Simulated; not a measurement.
Low-temperature mobility of a two-dimensional electron gas with static screening. From one set of inputs to another, one input at a time. Computed by a small Python program. Command: `OMP_NUM_THREADS=1 python calculate.py 3008478 3008479 out.jsonl twodeg ladder`. One thread of a shared host (Intel(R) Xeon(R) Processor @ 2.30GHz), about 0.05 s of CPU time with the checks.

One subband is filled, the gas is degenerate and scatters at the Fermi circle; one permittivity serves on both sides of the interface. All formulas are in SI units, masses times m_0. Piezoelectric and polar phonons are left out, and n_s is taken as set by a gate, independent of N_i.

The inputs printed are set A. Set A is modelled on a silicon inversion layer; the values taken over come from a set modelled on a GaAs heterojunction. Inputs not listed in the table keep their values of set A, so the rows need not describe a real material.

Inputs (values chosen for the exercise, modelled on a silicon inversion layer): in-plane mass m = 0.196 m_0; mass across the layer m_z = 0.91 m_0; permittivity eps = 11.8; valley degeneracy g_v = 2; sheet density n_s = 1.1e+13 1/cm^2; depletion charge N_d = 7.2e+11 1/cm^2; roughness height Delta = 0.32 nm; correlation length Lambda = 12 nm; remote charge density N_i = 4.2e+10 1/cm^2; distance d of the charges from the interface = 1.4 nm; density rho = 2329 kg/m^3; sound velocity v_l = 8930 m/s; deformation potential D_A = 11 eV; temperature T = 60 K.

Wave function: Fang-Howard. Roughness spectrum: exponential.

Constants: m_0 = 9.1093837015e-31 kg; e = 1.602176634e-19 C; eps_0 = 8.8541878128e-12 F/m; hbar = 1.054571817e-34 J s; k_B = 1.380649e-23 J/K.

Method:
- k_F = sqrt(2 pi n_s/g_v); E_F = hbar^2 k_F^2/(2 m); q_TF = g_v m e^2/(2 pi eps eps_0 hbar^2); Fang-Howard parameter b = [12 m_z e^2 (N_d + 11 n_s/32)/(eps eps_0 hbar^2)]^(1/3), mean depth 3/b; effective field F = e (N_d + n_s/2)/(eps eps_0).
- Form factors with u = q/b: screening G(q) = [1 + 9u/8 + 3u^2/8]/(1 + u)^3, remote charge P(q) = exp(-q d)/(1 + u)^3. Dielectric function eps(q) = 1 + q_TF G(q)/q, with q = 2 k_F sin(theta/2).
- Roughness: <|U|^2> = (e F)^2 S(q), S = pi Delta^2 Lambda^2/(1 + q^2 Lambda^2/2)^(3/2).
- 1/tau_t = (m/(pi hbar^3)) int_0^pi (1 - cos theta) <|U|^2>/eps(q)^2 dtheta; the quantum rate 1/tau_q drops the factor (1 - cos theta); 200 Gauss-Legendre points in s with theta = pi s^2, s from 0 to 1; mu = e tau_t/m.
- Remote charges: <|U|^2> = N_i [e^2 P(q)/(2 eps eps_0 q)]^2.
- Unscreened deformation potential in equipartition: 1/tau = m D_A^2 k_B T I/(rho v_l^2 hbar^3), I = int |psi|^4 dz = 3 b/16 for the Fang-Howard function (used for both wave-function options); mu = e tau/m. Bloch-Grueneisen temperature T_BG = 2 hbar v_l k_F/k_B.
- At the Fermi circle the rates add, so 1/mu is the sum; sheet resistance 1/(n_s e mu); mean free path hbar k_F mu/e; the quantum time adds the rates 1/tau_q, with the isotropic acoustic rate e/(m mu).

Each row keeps all changes above it:
```
input moved                                           from       to  mobility mu (cm^2/(V s))  roughness mobility (cm^2/(V s))  Dingle ratio tau_t/tau_q
set A                                                    -        -                      4582                        8.134e+03                     1.458
correlation length Lambda (nm)                          12      2.1                      2246                        2.858e+03                     0.941
mass across the layer m_z (m_0)                       0.91   0.0654                      1821                        1.962e+03                     0.942
temperature T (K)                                       60       40                      1865                        1.962e+03                     0.940
sheet density n_s (1/cm^2)                         1.1e+13  7.5e+11                     28298                        8.077e+04                     1.164
distance d of the charges from the interface (nm)      1.4       17                     35411                        8.077e+04                     0.978
depletion charge N_d (1/cm^2)                      7.2e+11  5.6e+10                     74204                        3.845e+05                     1.182
deformation potential D_A (eV)                          11       10                     86181                        3.845e+05                     1.211
```

Where does the difference come from?

Mobility mu goes from 4580 to 86200, a factor 18.8 in all. The largest single move comes from sheet density n_s (a factor 15.2), and correlation length Lambda works against it (a factor 0.490). Roughness mobility goes from 8130 to 384000, a factor 47.3 in all. The largest single move comes from sheet density n_s (a factor 41.2), and correlation length Lambda works against it (a factor 0.351). Dingle ratio tau_t/tau_q goes from 1.46 to 1.21, a factor 0.830 in all. The largest single move comes from correlation length Lambda (a factor 0.646), and sheet density n_s works against it (a factor 1.24). The single moves hold for this order of the switches; the total does not depend on the order.

Caution (rows set A, correlation length Lambda, mass across the layer m_z, temperature T): T is below the Bloch-Grueneisen temperature T_BG, so equipartition fails: the acoustic mobility is only a lower bound and the acoustic share of 1/mu is overstated. Caution (rows sheet density n_s, distance d of the charges from the interface, depletion charge N_d, deformation potential D_A): k_B T exceeds a quarter of E_F, so scattering at the Fermi circle alone and zero-temperature screening are rough.

Extremes, crossings and ranges named in words are read from the listed rows.
